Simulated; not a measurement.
From one set of inputs to another, one input at a time: X-ray photoelectron analysis of a thin oxide on a semiconductor: attenuation lengths, thickness, angle series and band offsets. Computed by a small Python program. Command: `OMP_NUM_THREADS=1 python calculate.py 3113943 3113944 out.jsonl xps ladder`. One thread of a shared host (Intel(R) Xeon(R) Processor @ 2.30GHz), about 0.01 s of CPU time with the checks.

The same element is seen in the oxide and in the substrate, at nearly the same kinetic energy; films are flat and uniform, and the work function is ignored.

The inputs printed are set A. Set A is modelled on SiO2 on 4H-SiC; the values taken over come from a set modelled on SiO2 on silicon. Inputs not listed in the table keep their values of set A, so the rows need not describe a real material.

Inputs (values chosen for the exercise, modelled on SiO2 on 4H-SiC):

| quantity | value | unit |
|---|---|---|
| photon energy | 1486.6 | eV |
| binding energy of the core level | 100.5 | eV |
| oxide density | 2.25 | g/cm^3 |
| oxide formula mass | 60.08 | g/mol |
| valence electrons per oxide formula | 16 | - |
| oxide gap | 8.89 | eV |
| substrate density | 3.21 | g/cm^3 |
| substrate formula mass | 40.1 | g/mol |
| valence electrons per substrate formula | 8 | - |
| substrate gap | 3.26 | eV |
| oxide thickness d | 2.7 | nm |
| emission angle from the normal | 30 | degrees |
| attenuation length over inelastic mean free path | 0.86 | - |
| carbon overlayer | 0.45 | nm |
| counts in the two peaks together | 600000 | - |

Method:
- TPP-2M: lambda = E/(E_p^2 [b ln(c E) - C/E + D/E^2]) in angstrom, E_p = 28.8 sqrt(N_v rho/M), b = -0.10 + 0.944/sqrt(E_p^2 + E_g^2) + 0.069 rho^0.1, c = 0.191/sqrt(rho), U = N_v rho/M, C = 1.97 - 0.91 U, D = 53.4 - 20.8 U, with E = photon energy less binding energy in eV.
- Attenuation length L = factor x lambda.
- R_0 = (rho_o/M_o) L_o/((rho_s/M_s) L_s); peak ratio R = I_ox/I_sub = R_0 [exp(d/(L_o cos theta)) - 1]; hence d = L_o cos theta ln(1 + R/R_0). A carbon layer weakens both peaks alike, by exp(-d_C/(L_o cos theta)) if its L is taken equal to L_o. This R_0 leaves out intrinsic losses from the substrate peak, so calibrated values can be larger.
- With x = d/(L_o cos theta): d ln d/d ln R = (1 - exp(-x))/x = -d ln d/d ln R_0; counting error of R = 1/sqrt(N f (1 - f)), f the oxide share, which times the sensitivity gives that of d; an angle error adds tan(theta) d theta; d is proportional to L_o at fixed R_0. Assumed errors: 5 % in R_0, 1 degree, 5 % in L_o.

Each row keeps all changes above it:

| input moved | from | to | ratio R | R_0 | counting error of d (%) |
|---|---|---|---|---|---|
| set A | - | - | 0.964 | 0.6186 | 0.1675 |
| emission angle from the normal (degrees) | 30 | 45 | 1.336 | 0.6186 | 0.1550 |
| attenuation length over inelastic mean free path | 0.86 | 0.91 | 1.216 | 0.6186 | 0.1582 |
| counts in the two peaks together | 600000 | 700000 | 1.216 | 0.6186 | 0.1464 |
| oxide thickness d (nm) | 2.7 | 6.4 | 7.519 | 0.6186 | 0.1332 |
| oxide density (g/cm^3) | 2.25 | 2.22 | 7.378 | 0.6123 | 0.1325 |
| oxide gap (eV) | 8.89 | 8.99 | 7.320 | 0.6150 | 0.1326 |

Where does the difference come from?

Ratio R goes from 0.964 to 7.32, a factor 7.60 in all. The largest single move comes from oxide thickness d (a factor 6.18). R_0 goes from 0.619 to 0.615, a factor 0.9941 in all. The largest single move comes from oxide density (a factor 0.9897), and oxide gap works against it (a factor 1.004). Counting error of d goes from 0.167 to 0.133, a factor 0.792 in all. The largest single move comes from oxide thickness d (a factor 0.909), and attenuation length over inelastic mean free path works against it (a factor 1.020). The single moves hold for this order of the switches; the total does not depend on the order.

Extremes, crossings and ranges named in words are read from the listed rows.
